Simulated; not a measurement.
# From Si/Cl in equilibrium back to source per H2 in the feed y_s

Model: gas equilibrium in the Si-H-Cl system over solid silicon: deposition, etching and selectivity. Computed by a small Python program. Command: `OMP_NUM_THREADS=1 python calculate.py 3016767 3016768 out.jsonl sicl inv`. One thread of a shared host (Intel(R) Xeon(R) Processor @ 2.30GHz), about 0.5 s of CPU time with the checks.

Ideal gas over pure silicon; species H2, HCl, SiCl4, SiHCl3, SiH2Cl2, SiCl2; Cl2 and SiH4 are negligible. Pressures in bar.

Inputs (values chosen for the exercise, modelled on the Si-H-Cl system):

| quantity | value | unit |
|---|---|---|
| temperature T | 1350 | K |
| pressure p | 0.03 | bar |
| HCl per H2 in the feed y_h | 0.019 | - |
| start: log10 p(HCl)/bar | -2 | - |
| largest number of steps | 60 | - |

Silicon source: SiHCl3.

dH of formation from Si, H2, Cl2 (kJ/mol): HCl -94.7, SiCl4 -658.5, SiHCl3 -500.6, SiH2Cl2 -326.6, SiCl2 -170.8

dS of formation (J/(mol K)): HCl 6.16, SiCl4 -131, SiHCl3 -101, SiH2Cl2 -92, SiCl2 36.5

Constants: R = 8.314462618 J/(mol K).

Method:
- Per H2: Cl = 3 y_s + y_h, H = 2 + 1 y_s + y_h, Si = y_s. Cl/H is conserved; Si/Cl is not.
- K_i = exp[-(dH_i - T dS_i)/(R T)]. Eliminating Cl2 with HCl, a species SiH_a Cl_c has p = K_i K_HCl^(-c) p(HCl)^c p(H2)^((a - c)/2) =: Q_i p(HCl)^c p(H2)^((a - c)/2).
- Two unknowns: for a trial p(HCl), p(H2) follows from the sum of pressures = p; the residual is r = log10[(sum c p)/(2 p(H2) + sum a p)] - log10(Cl/H), the sums running over all species with c chlorine and a hydrogen atoms, HCl included.
- Newton steps in log10 p(HCl) with a backward difference of 1e-6; where no p(H2) fits (a dash) the trial is lowered by 0.5 and later steps stay below it, by halving; the larger root for p(H2) is taken; stop at |r| < 1e-10.
- (Si/Cl) in equilibrium = sum of silicon species/(sum c p). Yield = 1 - (Si/Cl)eq/(Si/Cl)feed: positive for deposition, negative for etching. The feed is at the boundary when y_s/(Cl per H2) equals the equilibrium ratio.

Task: A run gave the result below. Find the source per H2 in the feed y_s, known to lie between 0.0066 and 0.018.

Si/Cl in equilibrium = 0.1083154

Result:

Each step takes the trial c = (a f_b - b f_a)/(f_b - f_a), f being the result less the target and a, b, c the logarithms of the listed values; c replaces end b, the old b replaces a if the sign of f changed, and otherwise f_a is halved.

Scan of the range:

| source per H2 in the feed y_s | Si/Cl in equilibrium |
|---|---|
| 0.00660 | 0.093221 |
| 0.00780 | 0.099134 |
| 0.00922 | 0.105753 |
| 0.01090 | 0.113103 |
| 0.01290 | 0.121245 |
| 0.01520 | 0.129888 |
| 0.01800 | 0.139505 |

False position (Illinois rule, in the logarithm of the input) inside the bracket:

| step | end a | end b | trial | Si/Cl in equilibrium |
|---|---|---|---|---|
| 1 | 0.0092200 | 0.0109000 | 0.00977413 | 0.108232 |
| 2 | 0.0109000 | 0.0097741 | 0.00979240 | 0.108313 |
| 3 | 0.0109000 | 0.0097924 | 0.00979355 | 0.108318 |
| 4 | 0.0097924 | 0.0097935 | 0.00979299 | 0.108315 |

Si/Cl in equilibrium rises at every point of a 13-point scan of the range (every second point is shown), so one value fits; it is bracketed by 0.00922 and 0.0109. Answer: source per H2 in the feed y_s = 0.009793.
